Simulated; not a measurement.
# Changing the boule length

Model: sublimation growth of silicon carbide: vapour species, transport through an inert gas, growth rate and heat balance. Computed by a small Python program. Command: `OMP_NUM_THREADS=1 python calculate.py 3121047 3121048 out.jsonl pvt sweep`. One thread of a shared host (Intel(R) Xeon(R) Processor @ 2.30GHz), about 0.01 s of CPU time with the checks.

One-dimensional transport from source to seed; both surfaces are in equilibrium with SiC and carbon. Silicon is in excess in the vapour, so the carbon flux sets the growth. Molar volume of SiC 12.47 cm^3/mol; masses 28.09, 68.18 and 52.11 g/mol for Si, Si2C and SiC2.

Inputs (values chosen for the exercise, of the order of those over SiC in contact with graphite): A(Si) = 12.79; B(Si) = 27540 K; A(Si2C) = 14.91; B(Si2C) = 34170 K; A(SiC2) = 15.11; B(SiC2) = 34060 K; seed temperature T = 2490 K; source less seed temperature = 87 K; gap L = 5.8 cm; inert gas pressure p = 5800 Pa; diffusivity at 273 K and 1e5 Pa = 0.093 cm^2/s; temperature exponent of D = 1.62; sticking coefficient alpha = 0.88; thermal conductivity of the crystal = 0.26 W/(cm K); heat released per mole of SiC = 586 kJ/mol.

Constants: k_B = 1.380649e-23 J/K; u = 1.6605390666e-27 kg; N_A = 6.02214076e+23 1/mol.

Method:
- log10(p_i/Pa) = A_i - B_i/T.
- D = D0 (T_m/273)^n (1e5/p) at the mean temperature T_m. Flux of species i: J_i = (p_source - p_seed)/(R_d + R_i), R_d = k_B T_m L/D, R_i = 2 sqrt(2 pi m_i k_B T_m)/alpha for the two surfaces. Growth rate = (J_Si2C + 2 J_SiC2) V_m/N_A.
- Excess silicon = (J_Si + 2 J_Si2C + J_SiC2)/(J_Si2C + 2 J_SiC2) - 1.
- The heat of growth q = rate x heat/V_m must flow back through the boule and raises its face by q h/k. With the back of the boule held at T, the face sits at T + x where x = q(T + x, dT - x) h/k; other heat flows are left out.

One run for each value:
```
boule length (cm)  rate with self-heating (mm/h)  rise of the face x (K)  loss of rate (%)
0.10                                    0.028627                  0.0144           0.00941
0.19                                    0.028625                  0.0273           0.01788
0.35                                    0.028621                  0.0503           0.03293
0.65                                    0.028613                  0.0934           0.06116
1.20                                    0.028598                  0.1723           0.11291
2.30                                    0.028568                  0.3299           0.21640
4.30                                    0.028514                  0.6156           0.40452
8.00                                    0.028415                  1.1413           0.75240
```

Over the rows, rate with self-heating (mm/h) falls from 0.02863 to 0.02841; rise of the face x (K) rises from 0.0144 to 1.14 (exponent d ln y / d ln x about 1.00 throughout); loss of rate (%) rises from 0.00941 to 0.752 (exponent d ln y / d ln x about 1.00 throughout).
